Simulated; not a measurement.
# Changing the temperature T

Model: Schottky barrier with interface states (Cowley-Sze model), image lowering and contact resistance. Computed by a small Python program. Command: `OMP_NUM_THREADS=1 python calculate.py 3024792 3024793 out.jsonl pinning sweep`. One thread of a shared host (Intel(R) Xeon(R) Processor @ 2.30GHz), about 0.01 s of CPU time with the checks.

An n-type semiconductor under a metal. The barrier lies between the Schottky-Mott limit phi_M - chi and the Bardeen limit E_g - E_n, E_n being the neutrality level of the interface states; the space-charge term of the full Cowley-Sze expression is left out.

Inputs (values chosen for the exercise, with gap, mass and screening modelled on beta-Ga2O3): gap E_g = 4.8 eV; electron affinity chi = 3.87 eV; metal work function phi_M = 4.65 eV; neutrality level E_n above the valence band = 0.884 eV; optical dielectric constant eps_opt = 3.64; dielectric constant eps_s = 9.86; electron mass m_e = 0.276 m_0; valleys M_c = 1; donor density N = 8.8e+19 cm^-3; reverse bias V_r = 1.3 V.

Pinning factor from: Moench relation.

Constants: k_B = 8.617333262e-05 eV/K; m_0 = 9.1093837015e-31 kg; k_B = 1.380649e-23 J/K; h = 6.62607015e-34 J s; eps_0 = 8.8541878128e-12 F/m; e = 1.602176634e-19 C; hbar = 1.054571817e-34 J s.

Method:
- S = 1/(1 + 0.1 (eps_opt - 1)^2), an empirical relation for metal-induced gap states.
- phi_B = S (phi_M - chi) + (1 - S)(E_g - E_n); the hole barrier is E_g - phi_B.
- N_c = 2 M_c (2 pi m_e k_B T/h^2)^(3/2); xi = E_c - E_F solves N = N_c F_1/2(-xi/k_B T) (bisection; full ionisation).
- F_1/2(eta) = (2/sqrt(pi)) int_0^infinity sqrt(x)/(1 + exp(x - eta)) dx, by the trapezoid rule in t = sqrt(x) with step 0.02 up to t = 12 (for eta < -12 by exp(eta) - exp(2 eta)/2^(3/2)).
- V_bi = phi_B - xi; W = sqrt(2 eps_s eps_0 (V_bi + V_r - k_B T/e)/(e N)); field at the metal E_m = e N W/(eps_s eps_0); image lowering sqrt(e E_m/(4 pi eps_s eps_0)).
- A* = 4 pi e m_e M_c k_B^2/h^3 (a simple valley count); J_s = A* T^2 exp(-phi/k_B T).
- J_0 uses phi_B; the reverse current uses phi_B less the image lowering, times 1 - exp(-V_r/k_B T).
- E_00 = (e hbar/2) sqrt(N/(m_e eps_s eps_0)), E_0 = E_00 coth(E_00/k_B T); scaling form of the contact resistivity rho_c = (k_B/(e A* T)) exp(phi_B/E_0), which is the thermionic result when E_00 << k_B T and keeps only the leading exponential of tunnelling when E_00 >> k_B T; image lowering is left out of it.

One run for each value:
```
temperature T (K)  J_0 (A/cm^2)  contact resistivity rho_c (ohm cm^2)  E_00/k_B T
200                  1.0274e-46                                4.1703      6.1259
250                  4.2439e-36                                3.3296      4.9008
300                  5.4233e-29                                2.7500      4.0840
350                  6.7782e-24                                2.3000      3.5005
400                  4.6700e-20                                1.9148      3.0630
450                  4.6417e-17                                1.5665      2.7226
500                  1.1864e-14                                1.2492      2.4504
```

What does the table show, and why?

Over the rows, J_0 (A/cm^2) rises from 1.03e-46 to 1.19e-14 (exponent d ln y / d ln x 110 between the first rows and 53 between the last); contact resistivity rho_c (ohm cm^2) falls from 4.17 to 1.25 (exponent d ln y / d ln x -1.0 between the first rows and -2.1 between the last); E_00/k_B T falls from 6.13 to 2.45 (exponent d ln y / d ln x about -1.00 throughout). A Richardson plot, ln(J_0/T^2) against 1/(k_B T), has slope -2.0680 eV, minus the barrier.

Caution (all rows): the field is near or above breakdown for such a gap, so avalanche or tunnelling current would take over. Caution (all rows): the field is near breakdown. Caution (all rows): the semiconductor is degenerate: the k_B T/e term in W and the parabolic band are then rough. Caution (all rows): E_00 = (e hbar/2) sqrt(N/(m_e eps_s eps_0)) is above 0.3 k_B T, so tunnelling through the barrier adds to the thermionic currents, most of all under reverse bias. Caution (rows 200, 250, 300, 350): so small an emission current is nominal: generation, tunnelling and edge leakage set the real one. Caution (all rows): outside the thermionic regime the prefactor of rho_c is only an order-of-magnitude estimate.
